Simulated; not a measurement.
What moves the results: virtual-crystal alloy A(1-x)B(x) in sp3s* tight binding. A value that a table varies takes the place of the one given here.

sp3s* tight binding, nearest neighbours only: anion (a) at 0, cation (c) at a/4 (1,1,1), orbitals s, px, py, pz, s* on each; k in units of 2 pi/a. With phases e_j = exp(i (pi/2) k.n_j) for n = (1,1,1), (1,-1,-1), (-1,1,-1), (-1,-1,1): g0 = (e1+e2+e3+e4)/4, g1 = (e1+e2-e3-e4)/4, g2 = (e1-e2+e3-e4)/4, g3 = (e1-e2-e3+e4)/4. The diagonal holds the levels Esa, Epa, Exa (s*) and Esc, Epc, Exc. Anion-cation block: <sa|sc> = Vss g0; <sa|xc> = Vsapc g1; <xa|sc> = -Vscpa g1; <xa|xc> = Vxx g0; <xa|yc> = <ya|xc> = Vxy g3, <xa|zc> = <za|xc> = Vxy g2, <ya|zc> = <za|yc> = Vxy g1; <s*a|xc> = Vxapc g1; <xa|s*c> = -Vpaxc g1; y and z take g2 and g3 in place of g1; s-s* and s*-s* vanish.

Virtual crystal: a(x) = (1 - x) aA + x aB (Vegard); the six levels are averaged linearly; the seven couplings follow Harrison's rule, V(x) a(x)^2 = (1 - x) V_A aA^2 + x V_B aB^2. No spin-orbit coupling and no disorder. Gaps are measured from the top of the valence band at Gamma; the Delta value is the minimum on (kx,0,0) for kx from 0.5 to 1.

Parameters, chosen for this exercise (A near a published set for InAs, B for AlAs; such sets place X and L only to about 0.5 eV; shifted at random, so the results belong to these values and not to a real crystal): aA = 6.062 angstrom (lattice constant of A); aB = 5.659 angstrom (of B); pA = (-9.507, 0.913, -2.712, 3.721, 7.386, 6.728, -5.624, 1.834, 4.473, 3.044, 5.446, 3.377, 3.901) eV (order Esa, Epa, Esc, Epc, Exa, Exc, Vss, Vxx, Vxy, Vsapc, Vscpa, Vxapc, Vpaxc); pB = (-7.508, 0.984, -1.159, 3.601, 7.499, 6.75, -6.672, 1.873, 4.277, 5.097, 5.502, 4.523, 4.976) eV (the same for B); x = 0.76 (fraction of B).

## Gaps across the alloy

Bowing b from E(x) = (1 - x) E(0) + x E(1) - b x (1 - x), taken at x = 0.5.

Gaps (eV):

| x | a (angstrom) | Gamma | Delta | L |
|---|---|---|---|---|
| 0.000 | 6.0620 | 0.4538 | 2.2685 | 1.3739 |
| 0.125 | 6.0116 | 0.7636 | 2.2431 | 1.5138 |
| 0.250 | 5.9612 | 1.0773 | 2.2251 | 1.6611 |
| 0.375 | 5.9109 | 1.3950 | 2.2149 | 1.8157 |
| 0.500 | 5.8605 | 1.7169 | 2.2131 | 1.9773 |
| 0.625 | 5.8101 | 2.0429 | 2.2203 | 2.1456 |
| 0.750 | 5.7598 | 2.3732 | 2.2370 | 2.3204 |
| 0.875 | 5.7094 | 2.7081 | 2.2613 | 2.5011 |
| 1.000 | 5.6590 | 3.0475 | 2.2711 | 2.6871 |

bowing (eV): Gamma 0.135, Delta 0.227, L 0.213

The lowest valley changes from Gamma to the Delta line near x = 0.70 (linear estimate between rows). The bowing is +0.135 (Gamma), +0.227 (Delta) and +0.213 eV (L); a positive value means that the gap sags below the straight line. The virtual crystal leaves out the part of the bowing that comes from disorder and bond relaxation, and this model places the Delta and L valleys only roughly, so crossings, or their absence, can differ from those of the real alloy.

## Two ways to average the couplings

The gaps with the 1/a^2 rule and with a plain linear average of all thirteen parameters.

Gaps (eV):

| x | Gamma | Delta | L | Gamma, linear | Delta, linear | L, linear |
|---|---|---|---|---|---|---|
| 0.10 | 0.7014 | 2.2477 | 1.4853 | 0.7097 | 2.2451 | 1.4896 |
| 0.25 | 1.0773 | 2.2251 | 1.6611 | 1.0952 | 2.2211 | 1.6709 |
| 0.50 | 1.7169 | 2.2131 | 1.9773 | 1.7415 | 2.2108 | 1.9916 |
| 0.75 | 2.3732 | 2.2370 | 2.3204 | 2.3924 | 2.2374 | 2.3321 |
| 0.90 | 2.7756 | 2.2648 | 2.5379 | 2.7850 | 2.2637 | 2.5437 |

At x = 0.5 the two rules differ by -24.7 (Gamma), +2.3 (Delta) and -14.4 meV (L), with lattice constants 6.65 % apart: in terms of bowing, b = 4 times the sag at x = 0.5, the rule adds +0.099, -0.009 and +0.058 eV. The ends x = 0 and 1 are the same under both rules.

## Composition and lattice constants

Gaps of the alloy. Each row changes one parameter from the base and keeps the others.

Results:

| case | gap Gamma (eV) | gap Delta (eV) | gap L (eV) | kx of the Delta minimum |
|---|---|---|---|---|
| base | 2.3999 | 2.2387 | 2.3346 | 1.000 |
| x = 0.81 | 2.5334 | 2.2484 | 2.4064 | 1.000 |
| aA = 5.941 angstrom | 2.4041 | 2.2388 | 2.3374 | 1.000 |
| aB = 5.772 angstrom | 2.4040 | 2.2388 | 2.3374 | 1.000 |

The largest shifts from the base row, up to three for each result and ties (the steps differ in size, so this ranks the rows, not the parameters). gap Gamma (eV): x +0.1335, aA +0.0043, aB +0.0042. gap Delta (eV): x +0.0097, aA +0.0001, aB +0.0001. gap L (eV): x +0.0718, aA +0.0028, aB +0.0027. kx of the Delta minimum: unchanged at the printed digits by x, aA and aB. The lattice constants enter only through the weights of the couplings. L and Delta lie within 0.15 eV, closer than these parameter sets can order them.

(a small program, `OMP_NUM_THREADS=1 python calculate.py 1480740 1480741 out.jsonl`, Intel(R) Xeon(R) Processor @ 2.30GHz, 1 thread, shared host, about 0.1 s.)
